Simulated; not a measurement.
Worked calculation: interdiffusion of a quantum well during annealing: blurred potential and shift of the confined levels. Computed by a small Python program that keeps every step. Command: `OMP_NUM_THREADS=1 python calculate.py 3017786 3017787 out.jsonl qwi walk`. One thread of a shared host (Intel(R) Xeon(R) Processor @ 2.30GHz), about 0.06 s of CPU time with the checks. Intermediate numbers are printed to about 6 digits and carried at full precision; extremes and crossings named in words are read from the listed rows.

A square well of width w is blurred by Fick diffusion with a constant coefficient; band offsets are linear in composition, masses are uniform, and strain and excitons are ignored.

Inputs (values chosen for the exercise, modelled on InGaAs in GaAs): well width w = 11 nm; electron mass m_e = 0.0607 m_0; hole mass m_h = 0.347 m_0; conduction offset V_c = 0.1 eV; valence offset V_v = 0.075 eV; prefactor D0 = 0.93 cm^2/s; activation energy E = 3.43 eV; anneal temperature T = 870 C; anneal time t = 200 s.

Constants: k_B = 8.617333262e-05 eV/K; hbar^2/(2 m_0) = 3.80998212 eV angstrom^2.

## Diffusion length

D = D0 exp(-E/(k_B T)); L = sqrt(D t); share of well material at the centre erf(w/(4L)); 1 nm = 1e-7 cm. Temperatures in kelvin are T(C) + 273.15.

diffusivity D = 7.02625e-16 cm^2/s

diffusion length L = 3.74867 nm

ratio L/w = 0.340788

share at the centre = 0.700478

## Levels before the anneal

Square well, ground state: take the lowest root of k tan(k w/2) = kappa, k^2 = E/c, kappa^2 = (V - E)/c, c = hbar^2/(2m) with hbar^2/(2 m_0) in eV angstrom^2.

electron level before the anneal = 23.5140 meV

hole level before the anneal = 5.98736 meV

Caution: the well mass is used in the barriers too; a heavier barrier mass would lower these levels.

## Levels after the anneal

With L = sqrt(D t) and the share at the centre erf(w/(4L)). After the anneal: V(z) = V {1 - (1/2)[erf((w/2 - z)/(2L)) + erf((w/2 + z)/(2L))]}, energies counted from the original well bottom. Finite differences on 3000 points over |z| < w/2 + 6L + 25 nm; shifts are taken against the same grid with cell-averaged square steps. Rise of the bottom = V (1 - share at the centre). Overlap = |<electron|hole>|^2.

shift of the electron level = 26.887 meV

shift of the hole level = 24.412 meV

blue shift of the transition = 51.299 meV

rise of the gap at the centre = 52.4164 meV

overlap = 0.9168

The centre has taken up barrier material, which carries much of the shift.

## Shift against diffusion length

First-order estimate for small L: the shift is 2 L^2 V |d(psi^2)/dz| at an edge, with psi the normalised square-well state: psi^2 = cos^2(k z)/(w/2 + 1/kappa) inside, so |d(psi^2)/dz| = k sin(k w)/(w/2 + 1/kappa).

Shifts (meV):
```
L/w   L (nm)  share at the centre  electron    hole      sum  first-order sum
0.02    0.22                    1     0.181   0.124    0.305         0.325897
0.04    0.44                    1     0.692   0.466    1.158          1.30359
0.07    0.77             1.000000     2.002   1.351    3.353          3.99224
0.1      1.1             0.999593     3.894    2.71    6.604          8.14743
0.15    1.65             0.981578     8.112   6.156   14.269          18.3317
0.2      2.2             0.922900    13.157  10.827   23.984          32.5897
0.3      3.3             0.761407    23.255  20.802   44.057          73.3268
0.45    4.95             0.567942     34.93  32.301   67.231          164.985
0.7      7.7             0.386495     46.61  43.375   89.985          399.224
1         11             0.276326    54.246  50.329  104.575          814.743
```

The sum grows as L^1.92 between the first rows (L^2, linear in time, in first order) and as L^0.42 between the last, as it bends towards the limit V_c + V_v less the original levels, 145.5 meV. The first-order form is off by +7 % in the first row and +23 % at L/w = 0.1; it needs L well below the decay length 1/kappa. At L/w = 0.2 the hole level has moved by the larger share of its offset (14.4 % for the hole, 13.2 % for the electron).

Checks made by the program: finite differences against the square-well equation (relative difference 9e-06).
